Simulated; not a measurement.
Changing the anneal (peak) temperature T: transient enhanced diffusion after implantation: plus-n interstitials, dissolving clusters and loss to the surface. Computed by a small Python program. Command: `OMP_NUM_THREADS=1 python calculate.py 3025189 3025190 out.jsonl ted sweep`. One thread of a shared host (Intel(R) Xeon(R) Processor @ 2.30GHz), about 0.01 s of CPU time with the checks.

The implant leaves n Q interstitials in clusters at depth R_p. While clusters last they hold the free interstitials at a supersaturation S = C_I/C_I*; interstitials drain to the surface, and the part f_I of the dopant diffusion that uses interstitials speeds up in proportion to S.

Inputs (values chosen for the exercise, modelled on phosphorus in silicon):
```
quantity                                        value      unit
dopant prefactor D0                              5.05    cm^2/s
dopant activation energy E                       3.68        eV
interstitial share f_I of the diffusion             1         -
prefactor of D_I C_I*                         1.9e+26  1/(cm s)
activation energy of D_I C_I*                    4.96        eV
prefactor S0 of the supersaturation           3.8e-05         -
energy E_S of the supersaturation                1.55        eV
implant dose Q                                5.1e+13    1/cm^2
interstitials kept per ion n                        1         -
depth of the damage R_p                            26        nm
surface recombination length L_s                   24        nm
starting width of the dopant profile sigma_0      6.5        nm
hold time t                                        95         s
```

Anneal: isothermal.

Constants: k_B = 8.617333262e-05 eV/K.

Method:
- D* = D0 exp(-E/(k_B T)); D_I C_I* = P0 exp(-E_I/(k_B T)); S = 1 + S0 exp(E_S/(k_B T)); flux to the surface J = D_I C_I* (S - 1)/(R_p + L_s); D/D* = f_I S + (1 - f_I)/S, taking vacancies as depleted to 1/S. 1 nm = 1e-7 cm.
- Temperatures in kelvin are T(C) + 273.15.
- Isothermal: T is constant for the time t. Integrate dN/dt = -J while N > 0 from N = n Q, and d(Dt)/dt = D* (D/D*) while N > 0, D* afterwards; sigma^2 = sigma_0^2 + 2 (Dt).

One run for each value; columns: (1) anneal (peak) temperature T (C); (2) budget (Dt) with the transient (cm^2); (3) budget without it (cm^2); (4) final width sigma (nm); (5) share of interstitials left:
```
(1)          (2)         (3)     (4)      (5)
700   1.6982e-13  4.1968e-17   8.730  0.99411
750   5.8779e-13  3.5832e-16  12.642  0.95705
800   1.8130e-12  2.5051e-15  20.121  0.73967
850   3.7703e-12  1.4729e-14  28.219  0.00000
900   2.2118e-12  7.4468e-14  22.014  0.00000
950   1.6036e-12  3.2977e-13  19.052  0.00000
1000  2.0899e-12  1.2993e-12  21.453  0.00000
1050  5.1238e-12  4.6150e-12  32.665  0.00000
1100  1.5285e-11  1.4947e-11  55.672  0.00000
```

What does the table show, and why?

Over the rows, budget (Dt) with the transient (cm^2) lies between 1.70e-13 and 1.53e-11 without a single trend; budget without it (cm^2) rises from 4.20e-17 to 1.49e-11; final width sigma (nm) lies between 8.73 and 55.7 without a single trend. The ratio of the budgets falls from 4050 to 1.02. The budget passes a maximum: below it the clusters outlast the anneal, above it they are gone sooner and at a higher T, where each interstitial moves the dopant less (E is below E_I); at the highest T the equilibrium part takes over and the budget can rise again.

Caution (all rows): a constant S is a simplification: real clusters ripen, so S falls during the anneal; extrinsic diffusion, dopant clustering and the effect of the surface on the dopant profile are ignored.

Extremes, crossings and ranges named in words are read from the listed rows.
